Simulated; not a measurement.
Leakage currents through a thin dielectric. From one set of inputs to another, one input at a time. Computed by a small Python program. Command: `OMP_NUM_THREADS=1 python calculate.py 3002886 3002887 out.jsonl leak ladder`. One thread of a shared host (Intel(R) Xeon(R) Processor @ 2.30GHz), about 0.1 s of CPU time with the checks.

Electrons leave an electrode with Fermi energy E_F above its band bottom; barriers are counted from the Fermi level, and both electrodes are alike.

The inputs printed are set A. Set A is modelled on HfO2; the values taken over come from a set modelled on Si3N4. Inputs not listed in the table keep their values of set A, so the rows need not describe a real material.

Inputs (values chosen for the exercise, modelled on HfO2): barrier height phi_B = 1.64 eV; tunnelling mass m = 0.22 m_0; static permittivity k = 21.7; optical permittivity k_o = 4.17; trap depth phi_t = 1 eV; Poole-Frenkel prefactor sigma_0 = 2e-08 S/cm; thickness t = 3.1 nm; electrode Fermi energy E_F = 3.4 eV; electrode mass m_e = 1 m_0; voltage V = 2.1 V; temperature T = 358 K.

Stack: single layer.

Constants: k_B = 8.617333262e-05 eV/K; m_0 = 9.1093837015e-31 kg; e = 1.602176634e-19 C; hbar = 1.054571817e-34 J s; k_B = 1.380649e-23 J/K; eps_0 = 8.8541878128e-12 F/m; h = 6.62607015e-34 J s.

Method:
- Field F = V/t; equivalent oxide thickness 3.9 t/k.
- WKB: a layer of mass m, field F and barrier b(x) = b_0 - e F x gives the exponent (4 sqrt(2 m)/(3 hbar e F)) [b_0^(3/2) - max(b_0 - e F t, 0)^(3/2)] for b_0 > 0; b_0 = barrier - (E - E_F); the transmission is D(E) = exp(-sum of exponents), without image force.
- Tsu-Esaki: J = (e m_e k_B T/(2 pi^2 hbar^3)) int D(E) ln[(1 + exp((E_F - E)/k_B T))/(1 + exp((E_F - eV - E)/k_B T))] dE over the normal energy E (its change with the mass at an interface is neglected) from max(0, E_F - 3 eV) to E_F + largest barrier, by 100 Gauss-Legendre points in each part, split at E_F - 0.3 eV (if inside the range) and E_F + 8 k_B T.
- The mean energy weights E - E_F by the integrand.
- Schottky emission J = A T^2 exp(-(phi_B - sqrt(e^3 F/(4 pi k_o eps_0)))/k_B T), A = 4 pi e m k_B^2/h^3 with the tunnelling mass; Poole-Frenkel J = sigma_0 F exp(-(phi_t - sqrt(e^3 F/(pi k_o eps_0)))/k_B T); both use the field F of the dielectric.

Each row keeps all changes above it; columns: (1) input moved; (2) from; (3) to; (4) tunnel current density (A/cm^2); (5) equivalent oxide thickness (nm); (6) Schottky current density (A/cm^2):
```
(1)                         (2)   (3)        (4)    (5)        (6)
set A                         -     -  1.023e+04  0.557  1.784e-10
voltage V (V)               2.1   1.5  3.806e+02  0.557  1.575e-11
temperature T (K)           358   473  4.150e+02  0.557  4.500e-07
barrier height phi_B (eV)  1.64  2.14  1.467e+01  0.557  2.117e-12
thickness t (nm)            3.1   2.9  5.115e+01  0.521  2.975e-12
static permittivity k      21.7  7.26  5.115e+01  1.558  2.975e-12
optical permittivity k_o   4.17  3.96  5.115e+01  1.558  3.902e-12
tunnelling mass m (m_0)    0.22  0.36  3.461e-01  1.558  6.385e-12
```

Tunnel current density goes from 10200 to 0.346, a factor 3.38e-5 in all. The largest single move comes from tunnelling mass m (a factor 0.00677), and thickness t works against it (a factor 3.49). Equivalent oxide thickness goes from 0.557 to 1.56, a factor 2.80 in all. The largest single move comes from static permittivity k (a factor 2.99). Schottky current density goes from 1.78e-10 to 6.39e-12, a factor 0.0358 in all. The largest single move comes from barrier height phi_B (a factor 4.70e-6), and temperature T works against it (a factor 28600). The single moves hold for this order of the switches; the total does not depend on the order.

Caution (rows set A): the field is near or above what such a dielectric withstands; the numbers only show the formulas.

Extremes, crossings and ranges named in words are read from the listed rows.
